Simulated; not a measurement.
Schottky barriers and band offsets from neutrality levels, step by step. Values are carried at full precision from step to step, so a last printed digit may differ when a step is redone from the rounded ones.

Pinning factor S = 1/(1 + 0.1 (eps - 1)^2); depth of the neutrality level below vacuum PhiN = chi + Eg - EN. Barrier for electrons phi_n = S (WM - PhiN) + (PhiN - chi), for holes phi_p = Eg - phi_n; effective work function PhiN + S (WM - PhiN).

Constants: e^2/(4 pi eps0) = 14.39964547 eV angstrom.

Values chosen for the exercise:

| symbol | value | unit | meaning |
|---|---|---|---|
| Eg1 | 0.36 | eV | gap of material 1, near InAs |
| chi1 | 4.94 | eV | its electron affinity |
| eps1 | 12.03 |  | its optical dielectric constant |
| EN1 | 0.52 | eV | its neutrality level above the valence top |
| WM | 4.61 | eV | work function of a metal |
| Eg2 | 7.04 | eV | gap of material 2, near Al2O3 |
| chi2 | 1.56 | eV | its electron affinity |
| eps2 | 2.99 |  | its optical dielectric constant |
| EN2 | 4.52 | eV | its neutrality level above the valence top |
| dl | 2.2 | angstrom | width of the interface dipole layer |
| ei | 1 |  | its dielectric constant |

## Barrier of a metal contact

Compare with the Schottky-Mott value WM - chi (S = 1) and full pinning (S = 0).

S = 0.0760
PhiN = 4.780 eV
phi_n = -0.173 eV
phi_p = 0.533 eV
phi_n for S = 1 and S = 0 (eV): -0.330  -0.160

The barrier lies 8 % of the way from the pinned to the Schottky-Mott value. A negative barrier means an accumulated, ohmic contact.

## Band offsets of two materials

Offset of the conduction edges, dEc = Ec(2) - Ec(1) = (chi1 - PhiN1) - (chi2 - PhiN2) + S (PhiN1 - PhiN2), PhiN = chi + Eg - EN, S = 1/(1 + 0.1 (eps - 1)^2) of the material with the wider gap; dEv = Ev(1) - Ev(2) = Eg2 - Eg1 - dEc.

Compare with the affinity rule (S = 1) and aligned neutrality levels (S = 0).

PhiN1, PhiN2 (eV): 4.780  4.080

S = 0.7163
dEc = 3.181 eV
dEv = 3.499 eV
dEc for S = 1 and S = 0 (eV): 3.380  2.680

As a gate insulator on material 1, material 2 should offer 1 eV at each edge; it does at both (smaller barrier 3.18 eV, for electrons).

## The density of gap states that S implies

S and PhiN are those of material 1, from the metal contact. In the picture of a dipole layer, S = 1/(1 + 4 pi (e^2/4 pi eps0) D dl/ei) with D states per area and energy. The charge in the gap states is D (WM - PhiN) S electrons missing per area, and the dipole step is (1 - S)(WM - PhiN). 1 angstrom^-2 = 1e16 cm^-2.

D = 3.056e+14 1/(cm^2 eV)
electrons missing from the gap states (negative: in excess) = -3.95e+12 cm^-2
dipole step = -0.157 eV

A surface holds about 1e15 atoms per cm^2, so 0.4 % of an electron per atom makes this step.

## Checks

- Offset for S = 1 against the difference of the affinities (eV): both 3.380.

A small program; command `OMP_NUM_THREADS=1 python calculate.py 1880123 1880124 out.jsonl`; about 0.01 s on one thread of a shared Intel(R) Xeon(R) Processor @ 2.30GHz.
